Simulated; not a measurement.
Inputs raised by 2 %, one at a time: formation energy of a charged point defect from supercell energies. Computed by a small Python program. Command: `OMP_NUM_THREADS=1 python calculate.py 3006534 3006535 out.jsonl formation sens`. One thread of a shared host (Intel(R) Xeon(R) Processor @ 2.30GHz), about 0.01 s of CPU time with the checks.

The host is a compound AB. Making the defect adds n_A = -1, n_B = 0 atoms to the cell. All total energies are inputs. E_F is counted from the valence-band maximum (VBM); x = 0 is A-rich and x = 1 B-rich growth.

Inputs (values chosen for the exercise, with gap and screening modelled on AlN): E_VBM of the host cell = 5.551 eV; potential alignment dV = 0.053 eV; dielectric constant eps = 8.48; cell length L = 18.8 angstrom; mu_A of the pure element = -1.288 eV; formation enthalpy dH of AB = -2.56 eV; growth condition x = 0.4; Fermi level E_F = 3.53 eV; temperature T = 1000 K; site density N_s = 4.9e+22 cm^-3.

Defect: vacancy of A. Supercell lattice: fcc.

charge states q: [0, -1, -2]

E(defect, q) - E(host), in the order of q (eV): [6.659, 14.002, 21.801]

Constants: e^2/(4 pi eps_0) = 14.39964548 eV angstrom; k_B = 8.617333262e-05 eV/K.

Method:
- dmu_A = x dH and dmu_B = (1 - x) dH, so that dmu_A + dmu_B = dH; mu = mu(element) + dmu.
- The reservoir term is sum n_i mu_i.
- Image-charge correction of a point charge in a neutralising background: E_corr = q^2 alpha e^2/(4 pi eps_0) / (2 eps L), alpha = 2.888282 for a fcc array with L the cube root of the volume.
- E_f(q, E_F) = [E(defect, q) - E(host)] - sum n_i mu_i + q (E_VBM + dV + E_F) + E_corr(q).
- eps(q/q-1) = E_f(q - 1, 0) - E_f(q, 0).
- E_f(q, E_F) = E_f(q, 0) + q E_F.
- c_q = N_s exp(-E_f(q, E_F)/k_B T), with all degeneracy factors one and no vibrational entropy.

Runs:
```
input moved                        from       to  level (0/-1) (eV)  level (-1/-2) (eV)  lowest formation energy (eV)  total concentration (cm^-3)
base run                              -        -             1.8694              2.5863                        1.7428                   8.0742e+13
dielectric constant eps            8.48   8.6496             1.8669              2.5786                        1.7325                   9.0920e+13
cell length L (angstrom)           18.8   19.176             1.8669              2.5786                        1.7325                   9.0920e+13
growth condition x                  0.4    0.408             1.8694              2.5863                        1.7223                   1.0240e+14
Fermi level E_F (eV)               3.53   3.6006             1.8694              2.5863                        1.6016                   4.1563e+14
temperature T (K)                  1000     1020             1.8694              2.5863                        1.7428                   1.2004e+14
formation enthalpy dH of AB (eV)  -2.56  -2.6112             1.8694              2.5863                        1.7223                   1.0240e+14
potential alignment dV (eV)       0.053  0.05406             1.8684              2.5853                        1.7406                   8.2753e+13
```

Exponents ln(y'/y) / ln(x'/x):
```
input                        level (0/-1)  level (-1/-2)  lowest formation energy  total concentration
dielectric constant eps            -0.069         -0.150                   -0.297                5.995
cell length L                      -0.069         -0.150                   -0.297                5.995
growth condition x                  0.000          0.000                   -0.597               12.001
Fermi level E_F                     0.000          0.000                   -4.267               82.744
temperature T                       0.000          0.000                    0.000               20.025
formation enthalpy dH of AB         0.000          0.000                   -0.597               12.001
potential alignment dV             -0.029         -0.021                   -0.061                1.242
```

Which inputs matter most for each result?

Among the inputs moved here: level (0/-1) answers most in size to dielectric constant eps (exponent -0.069), and about equally to cell length L (-0.069); its exponent is below 0.0005 for growth condition x, Fermi level E_F, temperature T, formation enthalpy dH of AB. level (-1/-2) answers most in size to dielectric constant eps (exponent -0.150), and about equally to cell length L (-0.150); its exponent is below 0.0005 for growth condition x, Fermi level E_F, temperature T, formation enthalpy dH of AB. lowest formation energy answers most in size to Fermi level E_F (exponent -4.267), next to growth condition x (-0.597); its exponent is below 0.0005 for temperature T. total concentration answers most in size to Fermi level E_F (exponent +82.744), next to temperature T (+20.025).

Extremes, crossings and ranges named in words are read from the listed rows.
